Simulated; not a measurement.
Competing polymorphs of an oxide film: bulk, surface, grain-boundary, dopant and field terms: one step, computed by a small program. Command: `OMP_NUM_THREADS=1 python calculate.py 3021725 3021726 out.jsonl polymorph walk`. One thread of a shared host (Intel(R) Xeon(R) Processor @ 2.30GHz), about 0.01 s of CPU time with the checks.

Phases: monoclinic m (reference), polar orthorhombic o, tetragonal t. Free energies per formula unit (f.u.); 1 J/m^2 x angstrom^3/nm = 6.241509 meV.

Question. Crossing points. With G = b + gamma Omega A (b the bulk free energy per formula unit, A the area per volume), two phases i, j cross at A_ij = (b_j - b_i)/(Omega (gamma_i - gamma_j)); o has a window only if A_mo < A_ot.

Inputs (values chosen for the exercise, of the order of those of hafnia and zirconia):

| quantity | value | unit |
|---|---|---|
| surface energy of m | 2.98 | J/m^2 |
| surface energy of o | 2.72 | J/m^2 |
| surface energy of t | 2.5 | J/m^2 |
| volume per formula unit Omega | 34.5 | angstrom^3 |
| temperature T | 300 | K |

b (meV/f.u.): m 0.00, o 60.98, t 48.70

Give: A_mo; A_ot; A_mt.

Answer.

A_mo = 1.0892 1/nm

A_ot = -0.25922 1/nm

A_mt = 0.47117 1/nm

o has no window: the sequence goes from m to t at A = 0.471 1/nm.
